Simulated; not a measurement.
Competing polymorphs of an oxide film: bulk, surface, grain-boundary, dopant and field terms: one step, computed by a small program. Command: `OMP_NUM_THREADS=1 python calculate.py 3007983 3007984 out.jsonl polymorph walk`. One thread of a shared host (Intel(R) Xeon(R) Processor @ 2.30GHz), about 0.01 s of CPU time with the checks.

Phases: monoclinic m (reference), polar orthorhombic o, tetragonal t. Free energies per formula unit (f.u.); 1 J/m^2 x angstrom^3/nm = 6.241509 meV.

Problem. Crossing points. With G = b + gamma Omega A (b the bulk free energy per formula unit, A the area per volume), two phases i, j cross at A_ij = (b_j - b_i)/(Omega (gamma_i - gamma_j)); o has a window only if A_mo < A_ot.

Inputs (values chosen for the exercise, of the order of those of hafnia and zirconia): surface energy of m = 2.84 J/m^2; surface energy of o = 2.36 J/m^2; surface energy of t = 2.12 J/m^2; volume per formula unit Omega = 33.3 angstrom^3; temperature T = 1100 K.

b (meV/f.u.): m 0.00, o 44.74, t -12.10

Give: A_mo; A_ot; A_mt.

Solution.

A_mo = 0.4485 1/nm

A_ot = -1.139 1/nm

A_mt = -0.08086 1/nm

t is lowest at every size.
